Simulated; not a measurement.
Liquidus of a compound AB in a simple-solution melt, liquid-phase epitaxy and vapour pressures: one step, computed by a small program.

x is the atom fraction of B in the melt. The melt is a simple solution: R T ln gamma_B = W (1 - x)^2, R T ln gamma_A = W x^2, W = a + b T. The solid AB is stoichiometric.

Problem. Vapour pressures and congruent evaporation. Liquidus (Vieland): f(x) = R T ln[4 x (1 - x)] + 2 W (1/2 - x)^2 + S_F (T_F - T) = 0. Over the A-rich liquidus: p_A = gamma_A (1 - x) exp(S_A/R - H_A/(R T)), p_B2 = [gamma_B x exp(S_B/R - H_B/(R T))]^2, in bar. Free evaporation is congruent while the A flux over this liquidus is at least the B flux; with A and B2 taken as equal in mass for the estimate, T_c solves p_A = 2 p_B2.

Inputs (values chosen for the exercise, modelled on InP for the melt):
```
quantity,value,unit
melting point T_F,1335,K
entropy of fusion S_F,58.4,J/(mol K)
interaction a,19.2,kJ/mol
interaction slope b,-17.6,J/(mol K)
saturation temperature T,875,K
heat of evaporation of A,268,kJ/mol
entropy of evaporation of A,112,J/(mol K)
heat of evaporation of B as (1/2) B2,110,kJ/mol
entropy of evaporation of B as (1/2) B2,63.1,J/(mol K)
```

Constants: R = 8.314462618 J/(mol K).

Give: log10 p_A; log10 p_B2; congruent temperature T_c.

Solution.

log10 p_A = -10.15

log10 p_B2 = -10.72

congruent temperature T_c = 921.1 K

T is below T_c: the surface evaporates congruently and no droplets form.

Cost: the run behind this took 0.04 s of wall time on one thread of Intel Xeon at 2.3 GHz. The host was shared, so the time is rough.
